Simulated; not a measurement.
Worked calculation: gas equilibrium in the Si-H-Cl system over solid silicon: deposition, etching and selectivity. Computed by a small Python program that keeps every step. Command: `OMP_NUM_THREADS=1 python calculate.py 3030274 3030275 out.jsonl sicl walk`. One thread of a shared host (Intel(R) Xeon(R) Processor @ 2.30GHz), about 0.2 s of CPU time with the checks. Intermediate numbers are printed to about 7 digits and carried at full precision; extremes and crossings named in words are read from the listed rows.

Ideal gas over pure silicon; species H2, HCl, SiCl4, SiHCl3, SiH2Cl2, SiCl2; Cl2 and SiH4 are negligible. Pressures in bar.

Inputs (values chosen for the exercise, modelled on the Si-H-Cl system): temperature T = 1370 K; pressure p = 0.03 bar; source per H2 in the feed y_s = 0.0037; HCl per H2 in the feed y_h = 0; start: log10 p(HCl)/bar = -1.5; largest number of steps = 60.

Silicon source: SiHCl3.

dH of formation from Si, H2, Cl2 (kJ/mol): HCl -94.66, SiCl4 -662.1, SiHCl3 -499.2, SiH2Cl2 -325.2, SiCl2 -170.8

dS of formation (J/(mol K)): HCl 5.88, SiCl4 -127, SiHCl3 -102, SiH2Cl2 -93.2, SiCl2 36.2

Constants: R = 8.314462618 J/(mol K).

## Equilibrium constants

K_i = exp[-(dH_i - T dS_i)/(R T)]. Eliminating Cl2 with HCl, a species SiH_a Cl_c has p = K_i K_HCl^(-c) p(HCl)^c p(H2)^((a - c)/2) =: Q_i p(HCl)^c p(H2)^((a - c)/2).

log10 K_i: HCl 3.91621, SiCl4 18.61004, SiHCl3 13.70503, SiH2Cl2 7.53064, SiCl2 8.40290

log10 Q_i: SiCl4 2.945198, SiHCl3 1.956405, SiH2Cl2 -0.301781, SiCl2 0.570483

## Ratios in the feed

Per H2: Cl = 3 y_s + y_h, H = 2 + 1 y_s + y_h, Si = y_s. Cl/H is conserved; Si/Cl is not.

Cl/H = 0.005539751

Si/Cl in the feed = 0.3333333

## Solving for the gas

Two unknowns: for a trial p(HCl), p(H2) follows from the sum of pressures = p; the residual is r = log10[(sum c p)/(2 p(H2) + sum a p)] - log10(Cl/H), the sums running over all species with c chlorine and a hydrogen atoms, HCl included. Newton steps in log10 p(HCl) with a backward difference of 1e-6; where no p(H2) fits (a dash) the trial is lowered by 0.5 and later steps stay below it, by halving; the larger root for p(H2) is taken; stop at |r| < 1e-10.

Iteration:
```
step  log10 p(HCl)  p(H2) (bar)    residual r
1        -1.500000            -             -
2        -2.000000            -             -
3        -2.500000   0.02509676  1.375774e+00
4        -3.134918   0.02919681  4.268380e-01
5        -3.493134   0.02966563  2.195647e-02
6        -3.513388   0.02968145  3.873679e-05
7        -3.513424   0.02968147  1.144342e-10
8        -3.513424   0.02968147             0
```

partial pressures (bar): H2 0.02968147, HCl 3.066026e-04, SiCl4 8.841598e-09, SiHCl3 8.783074e-08, SiH2Cl2 4.692140e-08, SiCl2 1.178010e-05

converged (1 yes, 0 no) = 1

The main silicon carrier is SiCl2, with 99 % of the gaseous silicon.

## Deposition or etching

(Si/Cl) in equilibrium = sum of silicon species/(sum c p). Yield = 1 - (Si/Cl)eq/(Si/Cl)feed: positive for deposition, negative for etching. The feed is at the boundary when y_s/(Cl per H2) equals the equilibrium ratio.

Si/Cl in equilibrium = 0.03607167

equilibrium yield = 0.8917850

share of chlorine as HCl = 0.9275375

Up to 89 % of the silicon fed can deposit.

## Temperature

The formulas are those given above.

Shares of the gaseous silicon, Si/Cl and yield (1 - (Si/Cl)eq/(Si/Cl)feed):
```
T (K)      SiCl4     SiHCl3     SiH2Cl2      SiCl2      Si/Cl      yield
900    0.3865681  0.5794409  0.02807973  0.0059113  0.2177699  0.3466902
1000   0.3323614  0.5700586  0.03666491  0.0609150  0.1278948  0.6163157
1100   0.1646496  0.4076795  0.04273736  0.3849335  0.0528199  0.8415402
1200   0.0268038  0.1140461  0.02273104  0.8364191  0.0337858  0.8986426
1300   0.0030485  0.0218507  0.00799227  0.9671085  0.0340152  0.8979545
1400   0.0004201  0.0047546  0.00295486  0.9918704  0.0370543  0.8888372
1500   0.0000739  0.0012448  0.00122729  0.9974540  0.0403928  0.8788216
1600   0.0000161  0.0003837  0.00056704  0.9990332  0.0436316  0.8691051
```

Si/Cl in equilibrium is least among these rows at 1200 K (0.0338), where the yield peaks at 0.899. On the cool side the chlorosilanes are stable and hold silicon; on the hot side SiCl2, favoured by entropy, takes it back (0.6 % of the gaseous silicon at 900 K, 99.9 % at 1600 K).

## Source concentration

No added HCl in this table; deposit per H2 = y_s x yield.

At T and p:
```
y_s         Cl/H      Si/Cl      yield  deposit per H2
0.001  0.0014993  0.0107596  0.9677211      0.00096772
0.003  0.0044933  0.0299660  0.9101020      0.00273031
0.01   0.0149254  0.0807304  0.7578088      0.00757809
0.03   0.0443350  0.1607459  0.5177622      0.01553286
0.06   0.0873786  0.2168593  0.3494222      0.02096533
0.1    0.1428571  0.2529164  0.2412508      0.02412508
0.2    0.2727273  0.2886445  0.1340666      0.02681333
0.35   0.4468085  0.3062740  0.0811781      0.02841232
```

The yield falls from 0.968 to 0.081 as the chlorine content rises, because the chlorides go as higher powers of p(HCl). The deposit per H2 still rises in the last row.

Checks made by the program: sum of pressures and Cl/H (relative difference below 1e-10).
